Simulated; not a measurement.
p-n heterojunction, non-linear Poisson equation by Newton steps, Fermi-Dirac statistics: one step of the calculation.

One dimension, material 1 (p-type) at x < 0 and material 2 (n-type) at x > 0. Band edges: Ec = -psi in material 1 and -psi + dEc in material 2, Ev = Ec - Eg. Flat quasi-Fermi levels: 0 for holes, +V for electrons. n = Nc F((EFn - Ec)/Vt), p = Nv F((Ev - EFp)/Vt), with F(eta) = F_1/2(eta) = (2/sqrt(pi)) int_0^infinity sqrt(u) du/(1 + exp(u - eta)) (Fermi-Dirac statistics); full ionisation, no interface charge, classical densities; the doping types are chosen for the exercise.

Task. Offsets and end potentials. dEv = Ev1 - Ev2 = Eg2 - Eg1 - dEc. Neutrality of the majority carriers far from the junction: Nv1 F((-psi_L - Eg1)/Vt) = N1 and Nc2 F((V + psi_R - dEc)/Vt) = N2. Total bending psi_R - psi_L.

Values chosen for this exercise; band and dielectric values close to those of In0.53Ga0.47As and InAlAs:
- T = 300 K (temperature)
- Eg1 = 0.739 eV (band gap of material 1)
- Nv1 = 7.85e18 cm^-3 (valence-band density of states of material 1)
- Eg2 = 1.45 eV (band gap of material 2)
- Nc2 = 5.1e17 cm^-3 (conduction-band density of states of material 2)
- dEc = 0.49 eV (conduction-band offset Ec2 - Ec1)
- N1 = 2e18 cm^-3 (acceptor density of material 1)
- N2 = 3.6e17 cm^-3 (donor density of material 2)
- V = 0 V (bias of side 1 against side 2)

Constants: q = 1.602176634e-19 C, kB = 1.380649e-23 J/K, Vt = kB T/q. Results are converted to the units shown.

Wanted: dEv; psi_L; psi_R; psi_R - psi_L.

Result.

dEv = 0.22100 eV
psi_L = -0.70597 V
psi_R = 0.48738 V
psi_R - psi_L = 1.1934 V

The alignment is straddling (type I): dEc and dEv have the same sign.

Computed by a small program: `OMP_NUM_THREADS=1 python calculate.py 2040135 2040136 out.jsonl`, one thread of a shared Intel Xeon 2.30GHz, about 0.2 s for the whole run.
